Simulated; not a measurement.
# p-channel MOS with a buried SiGe layer: buried and surface channels, step by step

Numbers from a small program (`OMP_NUM_THREADS=1 python calculate.py 2042172 2042173 out.jsonl`; about 0.02 s on one thread of a shared Intel Xeon 2.30GHz). Printed values are rounded.

Gate, insulator, undoped silicon cap (tc), undoped SiGe layer (tw), n-type body with full ionisation. One permittivity for all semiconductor layers. u is the upward band bending at the top of the SiGe layer, where the buried holes p2 sit as a sheet; the surface holes p1 sit at the insulator. Each sheet is one two-dimensional band: p = D Vt ln(1 + exp(eta)), D = m m0 q/(pi hbar^2). E0 = Eg - Vt ln(Nc/Nd) is the height of the Fermi level above the valence edge in the neutral body. Cox = eps0 eox/tox.

Values chosen for this exercise; band and dielectric values close to those of silicon: temperature T = 250 K; band gap Eg = 1.12 eV; relative permittivity eps_r = 11.7; conduction-band density of states at T Nc = 2.12e19 cm^-3; relative permittivity of the gate insulator (close to hafnium oxide) eox = 22.6; insulator thickness tox = 3 nm; donor density of the body below the channel Nd = 9.3e16 cm^-3; flat-band voltage Vfb = 0.3 V; germanium fraction of the buried layer x = 0.47; valence-band offset per unit of x kv = 0.78 eV; silicon cap thickness tc = 2.2 nm; thickness of the SiGe layer tw = 5.7 nm; density-of-states mass of holes at the surface m1 = 0.55 m0; density-of-states mass of holes in the SiGe m2 = 0.37 m0; hole mobility at the surface u1 = 82 cm^2/(V s); hole mobility in the SiGe u2 = 320 cm^2/(V s); quantisation energy, taken equal in both channels Eq = 0.03 eV; gate voltage Vg = -0.49 V.

Constants: q = 1.602176634e-19 C, kB = 1.380649e-23 J/K, hbar = 1.054571817e-34 J s, m0 = 9.1093837015e-31 kg, Vt = kB T/q, eps0 = 8.8541878128e-14 F/cm where lengths are in cm. Results are converted to the units shown.

Range of the model: Fixed quantisation energies and sheet charges are rough: real levels rise with the field, and thin caps let the two channels merge.

## Starting value

u = 0.71 V.

u at the start = 0.71 V

## Iteration 1: new u

Depletion below the SiGe: u - Vt = q Nd W^2/(2 eps0 eps_r) + q Nd W tw/(eps0 eps_r); N_dep = Nd W; eta2 = (u + kv x - Eq - E0)/Vt; us = u + q (N_dep + p2) tc/(eps0 eps_r); eta1 = (us - Eq - E0)/Vt; Vg = Vfb - us - q (N_dep + p1 + p2)/Cox. Newton step u(new) = u - (Vg(u) - Vg)/s, s = dVg/du by central differences over 1e-6 V.

W = 92.3076 nm
N_dep = 8.58460e11 cm^-2
p2 = 7.14696e12 cm^-2
us = 0.982384 V
p1 = 4.50338e11 cm^-2
Vg(u) = -0.885492 V
s = -11.6806
u after iteration 1 = 0.676141 V

## Iteration 2: new u

As before.

W = 89.8755 nm
N_dep = 8.35842e11 cm^-2
p2 = 3.14162e12 cm^-2
us = 0.811474 V
p1 = 1.69060e8 cm^-2
Vg(u) = -0.607017 V
s = -6.51928
u after iteration 2 = 0.658192 V

## Course of the iteration

Stop when the step is below 1e-10 V, or after 40 iterations.

Course of the iteration:
```
iteration  u before the step (V)   step (V)
1                           0.71    -0.0339
2                       0.676141    -0.0179
3                       0.658192   -3.53e-3
4                       0.654665   -1.43e-4
5                       0.654523   -2.27e-7
6                       0.654522  -5.78e-13
```

Converged in 6 iterations.

## Hole sheets and mean mobility

converged u = 0.654522 V

Depletion below the SiGe: u - Vt = q Nd W^2/(2 eps0 eps_r) + q Nd W tw/(eps0 eps_r); N_dep = Nd W; eta2 = (u + kv x - Eq - E0)/Vt; us = u + q (N_dep + p2) tc/(eps0 eps_r); eta1 = (us - Eq - E0)/Vt; Vg = Vfb - us - q (N_dep + p1 + p2)/Cox. Share p2/(p1 + p2); mean mobility (u1 p1 + u2 p2)/(p1 + p2); field in the cap q (N_dep + p2)/(eps0 eps_r).

p2 = 1.51291e12 cm^-2
p1 = 4.62341e6 cm^-2
share in the SiGe = 99.9997 %
mean mobility = 319.999 cm^2/(V s)
field in the cap = 0.360975 MV/cm
drop across the cap = 0.0794146 V

The drop across the cap is 0.217 of the offset kv x = 0.367 eV, so the surface is the shallower well for holes.
